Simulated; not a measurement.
Electron mobility of a polar semiconductor by Rode's iterative solution of the Boltzmann equation. From one set of inputs to another, one input at a time. Computed by a small Python program. Command: `OMP_NUM_THREADS=1 python calculate.py 3028095 3028096 out.jsonl rode ladder`. One thread of a shared host (Intel(R) Xeon(R) Processor @ 2.30GHz), about 0.03 s of CPU time with the checks.

The distribution is f(E) + e F l(E) (-df/dE) cos(theta) for a weak field F, theta counted from the force; l(E) is a mean free path. Elastic processes enter by their momentum rate, polar optical phonons by out- and in-scattering terms. One valley only: where upper valleys lie close, measured mobilities are lower. The density n is prescribed, even where a narrow-gap material would have more intrinsic carriers.

The inputs printed are set A. Set A is modelled on ZnSe; the values taken over come from a set modelled on Ga2O3. Inputs not listed in the table keep their values of set A, so the rows need not describe a real material.

Inputs (values chosen for the exercise, modelled on ZnSe): effective mass m = 0.166 m_0; non-parabolicity alpha = 0.27 1/eV; static permittivity eps_s = 8.7; high-frequency permittivity eps_inf = 5.9; density rho = 5270 kg/m^3; sound velocity v_l = 4800 m/s; acoustic deformation potential D_A = 6.9 eV; optical phonon energy hbar w = 31.5 meV; electron density n = 2.8e+14 1/cm^3; compensation ratio C = 0; temperature T = 300 K; grid points per phonon energy s = 10; iteration cap = 200.

Band: Kane. Elastic processes: acoustic, impurity.

Constants: k_B = 8.617333262e-05 eV/K; m_0 = 9.1093837015e-31 kg; e = 1.602176634e-19 C; hbar = 1.054571817e-34 J s; eps_0 = 8.8541878128e-12 F/m; k_B = 1.380649e-23 J/K; hbar = 6.582119569e-16 eV s.

Method:
- Kane band: hbar^2 k^2/(2 m) = E (1 + alpha E), speed v = hbar k/(m (1 + 2 alpha E)), states per spin, volume and energy g(E) = m k (1 + 2 alpha E)/(2 pi^2 hbar^2); overlap factors are set to 1. Masses are multiplied by m_0 and all formulas are in SI units.
- The reduced Fermi level eta = E_F/(k_B T) solves n = 2 Z int g f dE with f = 1/(1 + exp(x - eta)) (Z = 1 unless valleys are given); screening length L_s = sqrt(eps_s eps_0 k_B T/(e^2 dn/deta)), dn/deta = 2 Z int g f (1 - f) dE.
- Integrals over x = E/(k_B T) use 160 Gauss-Legendre points in u = sqrt(x) from 0 to sqrt(max(eta, 0) + 32).
- N_I = n (1 + C)/(1 - C).
- Phonon occupation N_q = 1/(exp(hbar w/(k_B T)) - 1).
- Acoustic deformation potential (elastic, equipartition, absorption and emission together): 1/tau = 2 pi k_B T D_A^2 g(E)/(hbar rho v_l^2).
- Singly charged impurities, momentum relaxation: 1/tau = N_I e^4 m (1 + 2 alpha E) Phi/(8 pi (eps_s eps_0)^2 hbar^3 k^3), with alpha = 0 for a parabolic band.
- Brooks-Herring: Phi = ln(1 + b) - b/(1 + b), b = 4 k^2 L_s^2.
- Polar optical, unscreened: W = e^2 w (1/eps_inf - 1/eps_s) m (1 + 2 alpha E') ln|(k + k')/(k - k')| / (4 pi eps_0 hbar^2 k), times N_q for absorption (E' = E + hbar w) and N_q + 1 for emission (E' = E - hbar w > 0), with alpha = 0 for a parabolic band; mean cosine of the angle <cos> = (k^2 + k'^2)/(2 k k') - 1/ln|(k + k')/(k - k')|.
- Energy grid E_j = (j + 1/2) hbar w/s, j = 0, 1, ..., up to (max(eta, 0) + 18) k_B T, so that E_j +/- hbar w are grid points; l = 0 beyond the grid; integrals are sums times the spacing.
- With f' = f(E'): out-scattering S_o = sum over absorption and emission of W (1 - f')/(1 - f); nu = sum of elastic rates; the in-scattering weights are c+ = W_abs <cos> (1 - f')/(1 - f) for E' = E + hbar w and c- likewise for emission.
- Iteration: l_new(E) = [v(E) + c+ l(E + hbar w) + c- l(E - hbar w)]/(nu + S_o), from l = 0.
- mu = e sum g v l f (1 - f) / (3 k_B T sum g f) over the grid; stop when mu changes by less than 1e-8 of itself.
- Self-energy RTA: l = v/(nu + S_o), the first iteration. Momentum RTA: l = v/(nu + S_o - c+ v(E + hbar w)/v - c- v(E - hbar w)/v), listed only where the denominator is positive on the whole grid. The polar-only value solves the same system with nu = 0; the elastic value takes l = v/nu.

Each row keeps all changes above it:
```
input moved                                 from       to  mobility mu (cm^2/(V s))  polar-phonon mobility (cm^2/(V s))  elastic mobility (cm^2/(V s))
set A                                          -        -                     509.3                               533.3                          12028
sound velocity v_l (m/s)                    4800     6930                     520.8                               533.3                          23852
high-frequency permittivity eps_inf          5.9      3.6                     177.2                               178.7                          23852
effective mass m (m_0)                     0.166    0.271                      84.6                                85.7                           7433
non-parabolicity alpha (1/eV)               0.27     0.15                      86.6                                87.7                           7657
optical phonon energy hbar w (meV)          31.5     43.7                     127.6                               130.0                           7643
acoustic deformation potential D_A (eV)      6.9        7                     127.6                               130.0                           7436
electron density n (1/cm^3)              2.8e+14  2.6e+17                     107.5                               127.9                           1523
```

Which inputs carry the difference?

Mobility mu goes from 509 to 108, a factor 0.211 in all. The largest single move comes from high-frequency permittivity eps_inf (a factor 0.340), and optical phonon energy hbar w works against it (a factor 1.47). Polar-phonon mobility goes from 533 to 128, a factor 0.240 in all. The largest single move comes from high-frequency permittivity eps_inf (a factor 0.335), and optical phonon energy hbar w works against it (a factor 1.48). Elastic mobility goes from 12000 to 1520, a factor 0.127 in all. The largest single move comes from electron density n (a factor 0.205), and sound velocity v_l works against it (a factor 1.98). The single moves hold for this order of the switches; the total does not depend on the order.

Extremes, crossings and ranges named in words are read from the listed rows.
